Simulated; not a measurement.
Inside a calculation. Model: p-channel MOS with a buried SiGe layer: buried and surface channels.

A small program, about 0.01 s, one thread, Intel Xeon 2.30GHz (shared host): `OMP_NUM_THREADS=1 python calculate.py 2042083 2042084 out.jsonl` Printed values are rounded.

Gate, insulator, undoped silicon cap (tc), undoped SiGe layer (tw), n-type body with full ionisation. One permittivity for all semiconductor layers. u is the upward band bending at the top of the SiGe layer, where the buried holes p2 sit as a sheet; the surface holes p1 sit at the insulator. Each sheet is one two-dimensional band: p = D Vt ln(1 + exp(eta)), D = m m0 q/(pi hbar^2). E0 = Eg - Vt ln(Nc/Nd) is the height of the Fermi level above the valence edge in the neutral body. Cox = eps0 eox/tox.

Inputs (values chosen for the exercise); band and dielectric values close to those of silicon: temperature T = 300 K; band gap Eg = 1.14 eV; relative permittivity eps_r = 11.7; conduction-band density of states at T Nc = 2.79e19 cm^-3; relative permittivity of the gate insulator (close to silicon nitride) eox = 7.68; insulator thickness tox = 4.5 nm; donor density of the body below the channel Nd = 5.7e17 cm^-3; flat-band voltage Vfb = 0 V; germanium fraction of the buried layer x = 0.21; valence-band offset per unit of x kv = 0.79 eV; silicon cap thickness tc = 5.4 nm; thickness of the SiGe layer tw = 8.6 nm; density-of-states mass of holes at the surface m1 = 0.47 m0; density-of-states mass of holes in the SiGe m2 = 0.26 m0; hole mobility at the surface u1 = 57 cm^2/(V s); hole mobility in the SiGe u2 = 370 cm^2/(V s); quantisation energy, taken equal in both channels Eq = 0.05 eV; gate voltage Vg = -1.81 V.

Constants: q = 1.602176634e-19 C, kB = 1.380649e-23 J/K, hbar = 1.054571817e-34 J s, m0 = 9.1093837015e-31 kg, Vt = kB T/q, eps0 = 8.8541878128e-14 F/cm where lengths are in cm. Results are converted to the units shown.

Range of the model: Fixed quantisation energies and sheet charges are rough: real levels rise with the field, and thin caps let the two channels merge.

## Starting value

u = 0.91 V.

u at the start = 0.91 V

## Iteration 1: new u

Depletion below the SiGe: u - Vt = q Nd W^2/(2 eps0 eps_r) + q Nd W tw/(eps0 eps_r); N_dep = Nd W; eta2 = (u + kv x - Eq - E0)/Vt; us = u + q (N_dep + p2) tc/(eps0 eps_r); eta1 = (us - Eq - E0)/Vt; Vg = Vfb - us - q (N_dep + p1 + p2)/Cox. Newton step u(new) = u - (Vg(u) - Vg)/s, s = dVg/du by central differences over 1e-6 V.

W = 37.00523 nm
N_dep = 2.109298e12 cm^-2
p2 = 1.307070e12 cm^-2
us = 1.195321 V
p1 = 2.087641e13 cm^-2
Vg(u) = -3.770991 V
s = -100.9583
u after iteration 1 = 0.8905762 V

## Iteration 2: new u

As before.

W = 36.51951 nm
N_dep = 2.081612e12 cm^-2
p2 = 6.923833e11 cm^-2
us = 1.122249 V
p1 = 7.702407e12 cm^-2
Vg(u) = -2.233022 V
s = -56.18573
u after iteration 2 = 0.8830472 V

## Course of the iteration

Stop when the step is below 1e-10 V, or after 40 iterations.

Course of the iteration:
```
iteration  u before the step (V)   step (V)
1                           0.91    -0.0194
2                      0.8905762   -7.53e-3
3                      0.8830472   -1.74e-3
4                      0.8813121   -8.98e-5
5                      0.8812223   -2.32e-7
6                      0.8812221  -1.55e-12
```

Converged in 6 iterations.

## Hole sheets and mean mobility

converged u = 0.8812221 V

Depletion below the SiGe: u - Vt = q Nd W^2/(2 eps0 eps_r) + q Nd W tw/(eps0 eps_r); N_dep = Nd W; eta2 = (u + kv x - Eq - E0)/Vt; us = u + q (N_dep + p2) tc/(eps0 eps_r); eta1 = (us - Eq - E0)/Vt; Vg = Vfb - us - q (N_dep + p1 + p2)/Cox. Share p2/(p1 + p2); mean mobility (u1 p1 + u2 p2)/(p1 + p2); field in the cap q (N_dep + p2)/(eps0 eps_r).

p2 = 4.996185e11 cm^-2
p1 = 4.169476e12 cm^-2
share in the SiGe = 10.70054 %
mean mobility = 90.49270 cm^2/(V s)
field in the cap = 0.3971325 MV/cm
drop across the cap = 0.2144515 V

The drop across the cap is 1.29 of the offset kv x = 0.166 eV, so the surface is the deeper well for holes.
